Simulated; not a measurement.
Worked calculation: sublimation growth of silicon carbide: vapour species, transport through an inert gas, growth rate and heat balance. Computed by a small Python program that keeps every step. Command: `OMP_NUM_THREADS=1 python calculate.py 3120409 3120410 out.jsonl pvt walk`. One thread of a shared host (Intel(R) Xeon(R) Processor @ 2.30GHz), about 0.01 s of CPU time with the checks. Intermediate numbers are printed to about 5 digits and carried at full precision; extremes and crossings named in words are read from the listed rows.

One-dimensional transport from source to seed; both surfaces are in equilibrium with SiC and carbon. Silicon is in excess in the vapour, so the carbon flux sets the growth. Molar volume of SiC 12.47 cm^3/mol; masses 28.09, 68.18 and 52.11 g/mol for Si, Si2C and SiC2.

Inputs (values chosen for the exercise, of the order of those over SiC in contact with graphite):
```
quantity                             value      unit
A(Si)                                12.79         -
B(Si)                                27540         K
A(Si2C)                              14.95         -
B(Si2C)                              34190         K
A(SiC2)                              15.13         -
B(SiC2)                              34110         K
seed temperature T                    2520         K
source less seed temperature            39         K
gap L                                  4.3        cm
inert gas pressure p                  9500        Pa
diffusivity at 273 K and 1e5 Pa       0.11    cm^2/s
temperature exponent of D             1.64         -
sticking coefficient alpha            0.71         -
thermal conductivity of the crystal    0.2  W/(cm K)
heat released per mole of SiC          606    kJ/mol
boule length                           1.8        cm
```

Constants: k_B = 1.380649e-23 J/K; u = 1.6605390666e-27 kg; N_A = 6.02214076e+23 1/mol.

## Vapour at seed and source

log10(p_i/Pa) = A_i - B_i/T. Si/C = (p_Si + 2 p_Si2C + p_SiC2)/(p_Si2C + 2 p_SiC2); the carbon carried is p_Si2C + 2 p_SiC2.

pressures at the seed (Pa): Si 72.682, Si2C 24.129, SiC2 39.290

pressures at the source (Pa): Si 106.66, Si2C 38.84, SiC2 63.18

Si/C in the vapour at the seed = 1.5600

total at the source = 208.68 Pa

ratio of carbon carried, source over seed = 1.6084

Si is the main species at the seed.

## Transport and growth rate

D = D0 (T_m/273)^n (1e5/p) at the mean temperature T_m. Flux of species i: J_i = (p_source - p_seed)/(R_d + R_i), R_d = k_B T_m L/D, R_i = 2 sqrt(2 pi m_i k_B T_m)/alpha for the two surfaces. Growth rate = (J_Si2C + 2 J_SiC2) V_m/N_A. Excess silicon = (J_Si + 2 J_Si2C + J_SiC2)/(J_Si2C + 2 J_SiC2) - 1.

D = 44.890 cm^2/s

R_d/R_i for SiC2 = 863.55

fluxes (1/(cm^2 s)): Si 1.0107e+16, Si2C 4.3753e+15, SiC2 7.1047e+15

growth rate = 0.013854 mm/h

excess silicon per SiC grown = 0.39697

time for the boule at this rate = 1299.3 h

Diffusion through the gas limits the rate. These fluxes carry 0.40 silicon atoms per SiC beyond what growth needs; they must escape or react with the walls, and the source is left rich in carbon.

## Self-heating of the growth face

The heat of growth q = rate x heat/V_m must flow back through the boule and raises its face by q h/k. With the back of the boule held at T, the face sits at T + x where x = q(T + x, dT - x) h/k; other heat flows are left out.

heat of growth at the first rate = 0.018701 W/cm^2

rise of the face x = 0.16774 K

rate with self-heating = 0.013807 mm/h

loss of rate = 0.33939 %

## Pressure as the throttle

The formulas are those given above.

Against the inert gas pressure:
```
p (Pa)  D (cm^2/s)  R_d/R_i for SiC2  rate (mm/h)
10      4.2645e+04        9.0900e-01   6.1709e+00
30      1.4215e+04        2.7270e+00   3.1857e+00
100     4.2645e+03        9.0900e+00   1.1832e+00
300     1.4215e+03        2.7270e+01   4.2319e-01
1000    4.2645e+02        9.0900e+01   1.3029e-01
3000    1.4215e+02        2.7270e+02   4.3757e-02
10000   4.2645e+01        9.0900e+02   1.3162e-02
30000   1.4215e+01        2.7270e+03   4.3906e-03
80000   5.3307e+00        7.2720e+03   1.6469e-03
```

The exponent d ln(rate)/d ln p is -0.60 between the first rows and -1.00 between the last; R_d equals R_i at p = 11 Pa. At 8e4 Pa the rate is 0.013 of that at 1000 Pa, which is why a high pressure can hold growth back during heat-up. Rows with p below a few times 210 Pa, the vapour pressure of the source, are outside the dilute model.

Checks made by the program: small-dT limit of the rate against the derivative of the pressures (relative difference 6e-06).
